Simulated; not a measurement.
# Changing the correlation length Lambda

Model: low-temperature mobility of a two-dimensional electron gas with static screening. Computed by a small Python program. Command: `OMP_NUM_THREADS=1 python calculate.py 3004286 3004287 out.jsonl twodeg sweep`. One thread of a shared host (Intel(R) Xeon(R) Processor @ 2.30GHz), about 0.06 s of CPU time with the checks.

One subband is filled, the gas is degenerate and scatters at the Fermi circle; one permittivity serves on both sides of the interface. All formulas are in SI units, masses times m_0. Piezoelectric and polar phonons are left out, and n_s is taken as set by a gate, independent of N_i.

Inputs (values chosen for the exercise, modelled on a GaAs heterojunction):
```
quantity                                        value    unit
in-plane mass m                                0.0694     m_0
mass across the layer m_z                      0.0666     m_0
permittivity eps                                 12.8       -
valley degeneracy g_v                               1       -
sheet density n_s                             1.1e+13  1/cm^2
depletion charge N_d                          7.4e+10  1/cm^2
roughness height Delta                           0.55      nm
remote charge density N_i                     4.9e+11  1/cm^2
distance d of the charges from the interface       21      nm
density rho                                      5320  kg/m^3
sound velocity v_l                               5090     m/s
deformation potential D_A                          10      eV
temperature T                                      77       K
```

Wave function: ideal sheet. Roughness spectrum: exponential.

Constants: m_0 = 9.1093837015e-31 kg; e = 1.602176634e-19 C; eps_0 = 8.8541878128e-12 F/m; hbar = 1.054571817e-34 J s; k_B = 1.380649e-23 J/K.

Method:
- k_F = sqrt(2 pi n_s/g_v); E_F = hbar^2 k_F^2/(2 m); q_TF = g_v m e^2/(2 pi eps eps_0 hbar^2); Fang-Howard parameter b = [12 m_z e^2 (N_d + 11 n_s/32)/(eps eps_0 hbar^2)]^(1/3), mean depth 3/b; effective field F = e (N_d + n_s/2)/(eps eps_0).
- Form factors of a sheet of zero thickness: G(q) = 1, P(q) = exp(-q d). Dielectric function eps(q) = 1 + q_TF G(q)/q, with q = 2 k_F sin(theta/2).
- Roughness: <|U|^2> = (e F)^2 S(q), S = pi Delta^2 Lambda^2/(1 + q^2 Lambda^2/2)^(3/2).
- 1/tau_t = (m/(pi hbar^3)) int_0^pi (1 - cos theta) <|U|^2>/eps(q)^2 dtheta; the quantum rate 1/tau_q drops the factor (1 - cos theta); 200 Gauss-Legendre points in s with theta = pi s^2, s from 0 to 1; mu = e tau_t/m.
- Remote charges: <|U|^2> = N_i [e^2 P(q)/(2 eps eps_0 q)]^2.
- Unscreened deformation potential in equipartition: 1/tau = m D_A^2 k_B T I/(rho v_l^2 hbar^3), I = int |psi|^4 dz = 3 b/16 for the Fang-Howard function (used for both wave-function options); mu = e tau/m. Bloch-Grueneisen temperature T_BG = 2 hbar v_l k_F/k_B.
- At the Fermi circle the rates add, so 1/mu is the sum; sheet resistance 1/(n_s e mu); mean free path hbar k_F mu/e; the quantum time adds the rates 1/tau_q, with the isotropic acoustic rate e/(m mu).

One run for each value; columns: (1) correlation length Lambda (nm); (2) roughness mobility (cm^2/(V s)); (3) tau_t/tau_q, roughness; (4) mobility mu (cm^2/(V s)); (5) remote-charge mobility (cm^2/(V s)):
```
(1)      (2)     (3)    (4)         (5)
0.50   23279   0.918  20192  7.2031e+07
0.86   12742   1.041  11758  7.2031e+07
1.50    9936   1.336   9328  7.2031e+07
2.60   10676   1.940   9977  7.2031e+07
4.50   14001   3.049  12822  7.2031e+07
7.70   20416   4.870  18002  7.2031e+07
13.00  31432   7.590  26054  7.2031e+07
23.00  52546  11.832  39066  7.2031e+07
40.00  88790  17.300  56087  7.2031e+07
```

Over the rows, roughness mobility (cm^2/(V s)) goes from 23300 through a minimum among these rows, 9940 at 1.50, to 88800; tau_t/tau_q, roughness rises from 0.918 to 17.3 (exponent d ln y / d ln x 0.23 between the first rows and 0.69 between the last); mobility mu (cm^2/(V s)) goes from 20200 through a minimum among these rows, 9330 at 1.50, to 56100. Roughness scatters most when k_F Lambda is of order 1, that is near Lambda = 1.2 nm: shorter roughness averages out, longer roughness deflects only through small angles.

Caution (all rows): E_F exceeds 100 meV in a band of small mass, where non-parabolicity and upper valleys, left out here, matter. Caution (all rows): E_F exceeds 1.1 (hbar^2 e^2 F^2/2 m_z)^(1/3), of the order of the first subband spacing (1.75 times that in a triangular well, less with self-consistent band bending), so a second subband may fill. Caution (all rows): T is not well above T_BG, where phonon scattering freezes out faster than equipartition says; the acoustic mobility is a lower bound.

Extremes, crossings and ranges named in words are read from the listed rows.
